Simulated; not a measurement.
# Worked calculation: interface traps by the conductance method, a continuum of levels

Numbers from a small program (`OMP_NUM_THREADS=1 python calculate.py 2030104 2030105 out.jsonl`; about 0.02 s on one thread of a shared Intel Xeon 2.30GHz). Printed values are rounded.

MOS capacitor on an n-type substrate; psi is the band bending, negative in depletion; only majority carriers are counted. The traps exchange electrons with the conduction band; their admittance lies in parallel with Cd, and that pair in series with Cox and Rs. w = 2 pi f.

Parameters, values chosen for the exercise; band and dielectric values close to those of In0.53Ga0.47As:
```
symbol,value,unit,meaning
T,200,K,temperature
eps_r,13.8,,relative permittivity
Nd,1.2e16,cm^-3,donor density
EOT,1.5,nm,equivalent oxide thickness
ps,-0.127,V,band bending psi
sn,1.6e-17,cm^2,capture cross-section for electrons
vth,4.7e7,cm/s,thermal velocity
Dit,1.2e12,cm^-2 eV^-1,interface trap density
Rs,0.019,ohm cm^2,series resistance times area
f,1900,Hz,signal frequency
```

Constants: q = 1.602176634e-19 C, kB = 1.380649e-23 J/K, Vt = kB T/q, eps0 = 8.8541878128e-14 F/cm where lengths are in cm. Results are converted to the units shown.

Range of the model: In a narrow-gap semiconductor minority carriers respond as well once the bending nears the inversion point; they are left out.

## Capacitances and time constant

Cox = 3.9 eps0/EOT, LD = sqrt(eps0 eps_r Vt/(q Nd)), u = psi/Vt, Cd = (eps0 eps_r/(sqrt(2) LD)) |exp(u) - 1|/sqrt(exp(u) - u - 1); ns = Nd exp(u); tau = 1/(sn vth ns), Cit = q Dit (Dit per eV).

Cox = 2302.09 nF/cm^2
Cd = 103.375 nF/cm^2
ns = 7.56697e12 cm^-3
tau = 1.75736e-4 s
Cit = 192.261 nF/cm^2

## Parallel conductance and capacitance

With x = w tau: Gp/w = Cit ln(1 + x^2)/(2 x), Cp = Cd + Cit arctan(x)/x.

x = 2.09794
Gp/w = 77.2847 nF/cm^2
Cp = 206.565 nF/cm^2

The peak of Gp/w lies at x = 1.98 with the height 0.402 Cit; this frequency gives 0.402 Cit.

## What the bridge reads

Z = Rs + 1/(i w Cox) + 1/(Gp + i w Cp); the bridge reads 1/Z = Gm + i w Cm.

Cm = 191.553 nF/cm^2
Gm/w = 65.0269 nF/cm^2

## Extraction from the readings

Ignoring Rs: Gp/w = w Cox^2 Gm/[Gm^2 + w^2 (Cox - Cm)^2].

extracted Gp/w = 77.2930 nF/cm^2

The uncorrected series resistance makes this 0.011 % above the true Gp/w.
